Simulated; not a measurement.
# Changing the stacking-fault energy gamma

Model: straight dislocations in isotropic elasticity: fields, energies, partials, Peierls stress and walls. Computed by a small Python program. Command: `OMP_NUM_THREADS=1 python calculate.py 3025013 3025014 out.jsonl disloc sweep`. One thread of a shared host (Intel(R) Xeon(R) Processor @ 2.30GHz), about 0.01 s of CPU time with the checks.

The line runs along z, the glide plane is y = 0, and beta is the angle between b and the line (0 screw, 90 degrees edge): b_e = b sin(beta) along +x with the extra half plane at y > 0, b_s = b cos(beta). Stress is positive in tension.

Inputs (values chosen for the exercise, modelled on GaAs): shear modulus G = 49.9 GPa; Poisson ratio nu = 0.238; Burgers vector b = 4 angstrom.

Character: edge.

Method. Shockley partials have b_p = b/sqrt(3) at the angles beta -/+ 30 degrees; their repulsion balances the fault at d = G b_p^2/(8 pi gamma) (2 - nu)/(1 - nu) [1 - 2 nu cos(2 beta)/(2 - nu)].

One run for each value:
```
stacking-fault energy gamma (mJ/m^2)  splitting width d (nm)     d/b
10                                                    31.100  77.751
16                                                    19.438  48.594
26                                                    11.962  29.904
43                                                     7.233  18.082
70                                                     4.443  11.107
110                                                    2.827   7.068
180                                                    1.728   4.319
300                                                    1.037   2.592
```

Over the rows, splitting width d (nm) falls from 31.1 to 1.04 (exponent d ln y / d ln x about -1.00 throughout); d/b falls from 77.8 to 2.59 (exponent d ln y / d ln x about -1.0 throughout). The exponent of splitting width d stays at -1: repulsion falls as 1/d.
